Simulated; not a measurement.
Sublimation growth of silicon carbide: vapour species, transport through an inert gas, growth rate and heat balance: one step, computed by a small program. Command: `OMP_NUM_THREADS=1 python calculate.py 3120466 3120467 out.jsonl pvt walk`. One thread of a shared host (Intel(R) Xeon(R) Processor @ 2.30GHz), about 0.01 s of CPU time with the checks.

One-dimensional transport from source to seed; both surfaces are in equilibrium with SiC and carbon. Silicon is in excess in the vapour, so the carbon flux sets the growth. Molar volume of SiC 12.47 cm^3/mol; masses 28.09, 68.18 and 52.11 g/mol for Si, Si2C and SiC2.

Problem. Transport and growth rate. log10(p_i/Pa) = A_i - B_i/T. D = D0 (T_m/273)^n (1e5/p) at the mean temperature T_m. Flux of species i: J_i = (p_source - p_seed)/(R_d + R_i), R_d = k_B T_m L/D, R_i = 2 sqrt(2 pi m_i k_B T_m)/alpha for the two surfaces. Growth rate = (J_Si2C + 2 J_SiC2) V_m/N_A. Excess silicon = (J_Si + 2 J_Si2C + J_SiC2)/(J_Si2C + 2 J_SiC2) - 1.

Inputs (values chosen for the exercise, of the order of those over SiC in contact with graphite): A(Si) = 12.81; B(Si) = 27540 K; A(Si2C) = 14.91; B(Si2C) = 34130 K; A(SiC2) = 15.11; B(SiC2) = 34080 K; seed temperature T = 2400 K; source less seed temperature = 48 K; gap L = 5.3 cm; inert gas pressure p = 6200 Pa; diffusivity at 273 K and 1e5 Pa = 0.13 cm^2/s; temperature exponent of D = 1.84; sticking coefficient alpha = 0.45; boule length = 2.9 cm.

Constants: k_B = 1.380649e-23 J/K; u = 1.6605390666e-27 kg; N_A = 6.02214076e+23 1/mol.

Give: D; R_d/R_i for SiC2; fluxes; growth rate; excess silicon per SiC grown; time for the boule at this rate.

Solution.

D = 116.6 cm^2/s

R_d/R_i for SiC2 = 253.8

fluxes (1/(cm^2 s)): Si 9.619e+15, Si2C 2.879e+15, SiC2 4.781e+15

growth rate = 0.009274 mm/h

excess silicon per SiC grown = 0.6203

time for the boule at this rate = 3127 h

Diffusion through the gas limits the rate. These fluxes carry 0.62 silicon atoms per SiC beyond what growth needs; they must escape or react with the walls, and the source is left rich in carbon.
